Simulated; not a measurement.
Inputs raised by 2 %, one at a time: silicon, its oxide and volatile SiO: active and passive oxidation, oxide removal in vacuum and hydrogen. Computed by a small Python program. Command: `OMP_NUM_THREADS=1 python calculate.py 3011846 3011847 out.jsonl sioeq sens`. One thread of a shared host (Intel(R) Xeon(R) Processor @ 2.30GHz), about 0.01 s of CPU time with the checks.

Ideal gases, pure solids, standard pressure 1e5 Pa; N_Si = 49.9 atoms/nm^3, N_ox = 22.1 SiO2/nm^3, masses SiO 44.085 u and O2 31.998 u.

Inputs (values chosen for the exercise, modelled on the Si-O-H system):
```
quantity                                            value       unit
dH of Si + SiO2 -> 2 SiO(g)                         695.6     kJ/mol
dS of Si + SiO2 -> 2 SiO(g)                           334  J/(mol K)
temperature T                                        1430          K
total pressure p                                    10000         Pa
oxidant fraction y                                    280        ppm
gas diffusivity of the oxidant at 273 K and 1e5 Pa   0.24     cm^2/s
diffusivity ratio D(SiO)/D(oxidant)                   0.6          -
boundary layer delta                                  1.8         cm
oxide thickness d                                       2         nm
evaporation coefficient alpha of SiO                0.014          -
```

Ambient: O2 in an inert gas.

Constants: R = 8.314462618 J/(mol K); u = 1.6605390666e-27 kg; k_B = 1.380649e-23 J/K.

Method:
- At the Si/SiO2 contact p_eq(SiO) = 1e5 Pa x exp[-(dH - T dS)/(2 R T)]. Free evaporation: flux = alpha p_eq/sqrt(2 pi M k_B T); two SiO remove one SiO2, so the oxide thins at flux/(2 N_ox).
- Wagner's model: across one boundary layer the oxidant flows in and SiO out, 2 Si + O2 -> 2 SiO, so p_SiO(surface) = 2 p_ox/ratio of diffusivities. Oxide forms when this reaches p_eq: p_c = (1/2) [D(SiO)/D(ox)] p_eq. D = D0 (T/273)^1.75 (1e5/p); etch rate when active = 2 D p_ox/(delta k_B T N_Si). The oxidant pressure at the surface is taken as zero.
- p_ox = y p.

Runs; columns: (1) input moved; (2) from; (3) to; (4) p_eq(SiO) (Pa); (5) critical pressure p_c (Pa); (6) temperature above which the surface stays bare (K); (7) time to remove the oxide in vacuum (s):
```
(1)                                                            (2)      (3)     (4)     (5)     (6)      (7)
base run                                                         -        -  10.445  3.1336  1424.5  0.05761
dH of Si + SiO2 -> 2 SiO(g) (kJ/mol)                         695.6  709.512   5.819  1.7457  1453.0  0.10341
dS of Si + SiO2 -> 2 SiO(g) (J/(mol K))                        334   340.68  15.609  4.6828  1405.3  0.03855
total pressure p (Pa)                                        10000    10200  10.445  3.1336  1425.5  0.05761
diffusivity ratio D(SiO)/D(oxidant)                            0.6    0.612  10.445  3.1963  1423.6  0.05761
evaporation coefficient alpha of SiO                         0.014  0.01428  10.445  3.1336  1424.5  0.05648
oxide thickness d (nm)                                           2     2.04  10.445  3.1336  1424.5  0.05876
gas diffusivity of the oxidant at 273 K and 1e5 Pa (cm^2/s)   0.24   0.2448  10.445  3.1336  1424.5  0.05761
```

Exponents ln(y'/y) / ln(x'/x); columns: (1) input; (2) p_eq(SiO); (3) critical pressure p_c; (4) temperature above which the surface stays bare; (5) time to remove the oxide in vacuum:
```
(1)                                                     (2)      (3)     (4)      (5)
dH of Si + SiO2 -> 2 SiO(g)                         -29.544  -29.544   1.000   29.544
dS of Si + SiO2 -> 2 SiO(g)                          20.286   20.286  -0.686  -20.286
total pressure p                                      0.000    0.000   0.034    0.000
diffusivity ratio D(SiO)/D(oxidant)                   0.000    1.000  -0.034    0.000
evaporation coefficient alpha of SiO                  0.000    0.000   0.000   -1.000
oxide thickness d                                     0.000    0.000   0.000    1.000
gas diffusivity of the oxidant at 273 K and 1e5 Pa    0.000    0.000   0.000    0.000
```

Which inputs matter most for each result?

Among the inputs moved here: p_eq(SiO) answers most in size to dH of Si + SiO2 -> 2 SiO(g) (exponent -29.544), next to dS of Si + SiO2 -> 2 SiO(g) (+20.286); its exponent is below 0.0005 for total pressure p, diffusivity ratio D(SiO)/D(oxidant), evaporation coefficient alpha of SiO, oxide thickness d, gas diffusivity of the oxidant at 273 K and 1e5 Pa. Critical pressure p_c answers most in size to dH of Si + SiO2 -> 2 SiO(g) (exponent -29.544), next to dS of Si + SiO2 -> 2 SiO(g) (+20.286); its exponent is below 0.0005 for total pressure p, evaporation coefficient alpha of SiO, oxide thickness d, gas diffusivity of the oxidant at 273 K and 1e5 Pa. Temperature above which the surface stays bare answers most in size to dH of Si + SiO2 -> 2 SiO(g) (exponent +1.000), next to dS of Si + SiO2 -> 2 SiO(g) (-0.686); its exponent is below 0.0005 for evaporation coefficient alpha of SiO, oxide thickness d, gas diffusivity of the oxidant at 273 K and 1e5 Pa. Time to remove the oxide in vacuum answers most in size to dH of Si + SiO2 -> 2 SiO(g) (exponent +29.544), next to dS of Si + SiO2 -> 2 SiO(g) (-20.286); its exponent is below 0.0005 for total pressure p, diffusivity ratio D(SiO)/D(oxidant), gas diffusivity of the oxidant at 273 K and 1e5 Pa.

Caution (all rows): real oxides go by voids that nucleate and spread, which takes longer than uniform thinning. Caution (all rows): near the boundary oxide covers the surface in patches, and roughening and pitting are worst.
